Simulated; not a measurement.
# Inputs raised by 2 %, one at a time

Model: photoconductance decay in a wafer: bulk and surface recombination modes, and iron detection by pair splitting. Computed by a small Python program. Command: `OMP_NUM_THREADS=1 python calculate.py 3111080 3111081 out.jsonl pcd sens`. One thread of a shared host (Intel(R) Xeon(R) Processor @ 2.30GHz), about 0.07 s of CPU time with the checks.

Both faces of the wafer have the same S; injection is low and all coefficients are constant. x runs from -W/2 to W/2.

Inputs (values chosen for the exercise, modelled on p-type silicon):
```
quantity,value,unit
thickness W,725,micrometre
diffusivity D,20.5,cm^2/s
bulk lifetime tau_b without iron,140,microsecond
surface recombination velocity S,6300,cm/s
iron density [Fe],3.6e+10,1/cm^3
electron cross section of Fe_i,7.3e-15,cm^2
effective electron cross section of FeB,8.1e-16,cm^2
thermal velocity v_th,1.1e+07,cm/s
boron density N_A,3.2e+16,1/cm^3
storage temperature T,298,K
```

Constants: k_B = 8.617333262e-05 eV/K.

Method:
- Even modes cos(a x) obey b tan b = S W/(2 D) with b = a W/2, odd modes sin(a x) obey -b cot b = S W/(2 D); each decays at the rate 1/tau_b + D a^2.
- tau_eff is the decay time of the first mode. The surface time is 1/(D a^2) of that mode; shortcuts for it are W/(2 S), W^2/(pi^2 D) and their sum, whose error is sum/surface time - 1.
- Low-injection rates add: 1/tau = 1/tau_eff + v_th sigma [Fe], with sigma of FeB before and of Fe_i after the pairs are split; [Fe] = C (1/tau_after - 1/tau_before), C = 1/(v_th (sigma_i - sigma_FeB)); a 1 % change needs about [Fe] = 0.01 C/tau_eff. The value for FeB is an effective one that includes re-emission from its level.
- Association time tau_a = 5.7e5 (T/N_A) exp(0.66 eV/(k_B T)) s with T in K and N_A in 1/cm^3 (an empirical form); the unpaired share is exp(-t/tau_a).

Runs:
```
input moved,from,to,surface time (microsecond),lifetime after splitting (microsecond),drop of the lifetime (%),tau_a (min)
base run,-,-,30.824,23.543,6.0506,12.844
thickness W (micrometre),725,739.5,31.968,24.204,6.2205,12.844
diffusivity D (cm^2/s),20.5,20.91,30.318,23.246,5.9744,12.844
bulk lifetime tau_b without iron (microsecond),140,142.8,30.824,23.621,6.0706,12.844
surface recombination velocity S (cm/s),6300,6426,30.726,23.486,6.0359,12.844
iron density [Fe] (1/cm^3),3.6e+10,3.672e+10,30.824,23.511,6.1632,12.844
electron cross section of Fe_i (cm^2),7.3e-15,7.446e-15,30.824,23.511,6.1783,12.844
boron density N_A (1/cm^3),3.2e+16,3.264e+16,30.824,23.543,6.0506,12.593
```

Exponents ln(y'/y) / ln(x'/x):
```
input,surface time,lifetime after splitting,drop of the lifetime,tau_a
thickness W,1.839,1.399,1.399,0
diffusivity D,-0.836,-0.640,-0.640,0
bulk lifetime tau_b without iron,0.000,0.167,0.167,0
surface recombination velocity S,-0.161,-0.123,-0.123,0
iron density [Fe],0.000,-0.069,0.931,0
electron cross section of Fe_i,0.000,-0.069,1.055,0
boron density N_A,0.000,0.000,0.000,-1
```

Among the inputs moved here: surface time answers most in size to thickness W (exponent +1.839), next to diffusivity D (-0.836); its exponent is below 0.0005 for bulk lifetime tau_b without iron, iron density [Fe], electron cross section of Fe_i, boron density N_A. lifetime after splitting answers most in size to thickness W (exponent +1.399), next to diffusivity D (-0.640); its exponent is below 0.0005 for boron density N_A. drop of the lifetime answers most in size to thickness W (exponent +1.399), next to electron cross section of Fe_i (+1.055); its exponent is below 0.0005 for boron density N_A. tau_a answers most in size to boron density N_A (exponent -1.000); its exponent is below 0.0005 for thickness W, diffusivity D, bulk lifetime tau_b without iron, surface recombination velocity S, iron density [Fe], electron cross section of Fe_i. Its exponent -1.000 in boron density N_A: each boron atom is a sink.

Extremes, crossings and ranges named in words are read from the listed rows.
